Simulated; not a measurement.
Inputs raised by 2 %, one at a time: gas equilibrium in the Si-H-Cl system over solid silicon: deposition, etching and selectivity. Computed by a small Python program. Command: `OMP_NUM_THREADS=1 python calculate.py 3018101 3018102 out.jsonl sicl sens`. One thread of a shared host (Intel(R) Xeon(R) Processor @ 2.30GHz), about 0.5 s of CPU time with the checks.

Ideal gas over pure silicon; species H2, HCl, SiCl4, SiHCl3, SiH2Cl2, SiCl2; Cl2 and SiH4 are negligible. Pressures in bar.

Inputs (values chosen for the exercise, modelled on the Si-H-Cl system):
```
quantity                        value  unit
temperature T                    1360     K
pressure p                       0.03   bar
source per H2 in the feed y_s  0.0019     -
HCl per H2 in the feed y_h          0     -
start: log10 p(HCl)/bar          -1.5     -
largest number of steps            60     -
```

Silicon source: SiHCl3.

dH of formation from Si, H2, Cl2 (kJ/mol): HCl -94.22, SiCl4 -662.4, SiHCl3 -499.2, SiH2Cl2 -323.4, SiCl2 -170

dS of formation (J/(mol K)): HCl 5.87, SiCl4 -127, SiHCl3 -105, SiH2Cl2 -91, SiCl2 35.3

Constants: R = 8.314462618 J/(mol K).

Method:
- Per H2: Cl = 3 y_s + y_h, H = 2 + 1 y_s + y_h, Si = y_s. Cl/H is conserved; Si/Cl is not.
- K_i = exp[-(dH_i - T dS_i)/(R T)]. Eliminating Cl2 with HCl, a species SiH_a Cl_c has p = K_i K_HCl^(-c) p(HCl)^c p(H2)^((a - c)/2) =: Q_i p(HCl)^c p(H2)^((a - c)/2).
- Two unknowns: for a trial p(HCl), p(H2) follows from the sum of pressures = p; the residual is r = log10[(sum c p)/(2 p(H2) + sum a p)] - log10(Cl/H), the sums running over all species with c chlorine and a hydrogen atoms, HCl included.
- Newton steps in log10 p(HCl) with a backward difference of 1e-6; where no p(H2) fits (a dash) the trial is lowered by 0.5 and later steps stay below it, by halving; the larger root for p(H2) is taken; stop at |r| < 1e-10.
- (Si/Cl) in equilibrium = sum of silicon species/(sum c p). Yield = 1 - (Si/Cl)eq/(Si/Cl)feed: positive for deposition, negative for etching. The feed is at the boundary when y_s/(Cl per H2) equals the equilibrium ratio.

Runs:
```
input moved                      from        to  Si/Cl in equilibrium  share of chlorine as HCl
base run                            -         -              0.017858                   0.96420
temperature T (K)                1360    1387.2              0.018349                   0.96325
pressure p (bar)                 0.03    0.0306              0.017861                   0.96419
source per H2 in the feed y_s  0.0019  0.001938              0.018192                   0.96353
```

Exponents ln(y'/y) / ln(x'/x):
```
input                          Si/Cl in equilibrium  share of chlorine as HCl
temperature T                                 1.371                    -0.050
pressure p                                    0.009                     0.000
source per H2 in the feed y_s                 0.936                    -0.035
```

Among the inputs moved here: Si/Cl in equilibrium answers most in size to temperature T (exponent +1.371), next to source per H2 in the feed y_s (+0.936). Share of chlorine as HCl answers most in size to temperature T (exponent -0.050), next to source per H2 in the feed y_s (-0.035); its exponent is below 0.0005 for pressure p.
